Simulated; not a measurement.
# Worked calculation: p-channel MOS with a buried SiGe layer: buried and surface channels

A small program, about 0.03 s, one thread, Intel Xeon 2.30GHz (shared host): `OMP_NUM_THREADS=1 python calculate.py 2042135 2042136 out.jsonl` Printed values are rounded.

Gate, insulator, undoped silicon cap (tc), undoped SiGe layer (tw), n-type body with full ionisation. One permittivity for all semiconductor layers. u is the upward band bending at the top of the SiGe layer, where the buried holes p2 sit as a sheet; the surface holes p1 sit at the insulator. Each sheet is one two-dimensional band: p = D Vt ln(1 + exp(eta)), D = m m0 q/(pi hbar^2). E0 = Eg - Vt ln(Nc/Nd) is the height of the Fermi level above the valence edge in the neutral body. Cox = eps0 eox/tox.

Parameters, values chosen for the exercise; band and dielectric values close to those of silicon:

| symbol | value | unit | meaning |
|---|---|---|---|
| T | 350 | K | temperature |
| Eg | 1.1 | eV | band gap |
| eps_r | 11.8 |  | relative permittivity |
| Nc | 3.58e19 | cm^-3 | conduction-band density of states at T |
| eox | 24.6 |  | relative permittivity of the gate insulator (close to zirconium oxide) |
| tox | 9.9 | nm | insulator thickness |
| Nd | 7.2e16 | cm^-3 | donor density of the body below the channel |
| Vfb | 0.62 | V | flat-band voltage |
| x | 0.2 |  | germanium fraction of the buried layer |
| kv | 0.71 | eV | valence-band offset per unit of x |
| tc | 2.3 | nm | silicon cap thickness |
| tw | 6.5 | nm | thickness of the SiGe layer |
| m1 | 0.56 | m0 | density-of-states mass of holes at the surface |
| m2 | 0.28 | m0 | density-of-states mass of holes in the SiGe |
| u1 | 95 | cm^2/(V s) | hole mobility at the surface |
| u2 | 260 | cm^2/(V s) | hole mobility in the SiGe |
| Eq | 0.02 | eV | quantisation energy, taken equal in both channels |
| Vg | -0.51 | V | gate voltage |

Constants: q = 1.602176634e-19 C, kB = 1.380649e-23 J/K, hbar = 1.054571817e-34 J s, m0 = 9.1093837015e-31 kg, Vt = kB T/q, eps0 = 8.8541878128e-14 F/cm where lengths are in cm. Results are converted to the units shown.

Range of the model: Fixed quantisation energies and sheet charges are rough: real levels rise with the field, and thin caps let the two channels merge.

## Starting value

u = 0.84 V.

u at the start = 0.84 V

## Iteration 1: new u

Depletion below the SiGe: u - Vt = q Nd W^2/(2 eps0 eps_r) + q Nd W tw/(eps0 eps_r); N_dep = Nd W; eta2 = (u + kv x - Eq - E0)/Vt; us = u + q (N_dep + p2) tc/(eps0 eps_r); eta1 = (us - Eq - E0)/Vt; Vg = Vfb - us - q (N_dep + p1 + p2)/Cox. Newton step u(new) = u - (Vg(u) - Vg)/s, s = dVg/du by central differences over 1e-6 V.

W = 114.792 nm
N_dep = 8.26504e11 cm^-2
p2 = 6.39186e12 cm^-2
us = 1.09459 V
p1 = 3.78971e13 cm^-2
Vg(u) = -3.75998 V
s = -87.4372
u after iteration 1 = 0.802831 V

## Iteration 2: new u

As before.

W = 111.984 nm
N_dep = 8.06286e11 cm^-2
p2 = 3.22334e12 cm^-2
us = 0.944956 V
p1 = 6.46427e12 cm^-2
Vg(u) = -1.08914 V
s = -44.3057
u after iteration 2 = 0.789759 V

## Course of the iteration

Stop when the step is below 1e-10 V, or after 40 iterations.

Course of the iteration:
```
iteration	u before the step (V)	step (V)
1	0.84	-0.0372
2	0.802831	-0.0131
3	0.789759	-7.75e-3
4	0.782014	-2.42e-3
5	0.779591	-1.72e-4
6	0.779420	-7.65e-7
7	0.779419	-1.50e-11
```

Converged in 7 iterations.

## Hole sheets and mean mobility

converged u = 0.779419 V

Depletion below the SiGe: u - Vt = q Nd W^2/(2 eps0 eps_r) + q Nd W tw/(eps0 eps_r); N_dep = Nd W; eta2 = (u + kv x - Eq - E0)/Vt; us = u + q (N_dep + p2) tc/(eps0 eps_r); eta1 = (us - Eq - E0)/Vt; Vg = Vfb - us - q (N_dep + p1 + p2)/Cox. Share p2/(p1 + p2); mean mobility (u1 p1 + u2 p2)/(p1 + p2); field in the cap q (N_dep + p2)/(eps0 eps_r).

p2 = 1.84534e12 cm^-2
p1 = 8.97606e11 cm^-2
share in the SiGe = 67.2758 %
mean mobility = 206.005 cm^2/(V s)
field in the cap = 0.404631 MV/cm
drop across the cap = 0.0930652 V

The drop across the cap is 0.655 of the offset kv x = 0.142 eV, so the surface is the shallower well for holes.
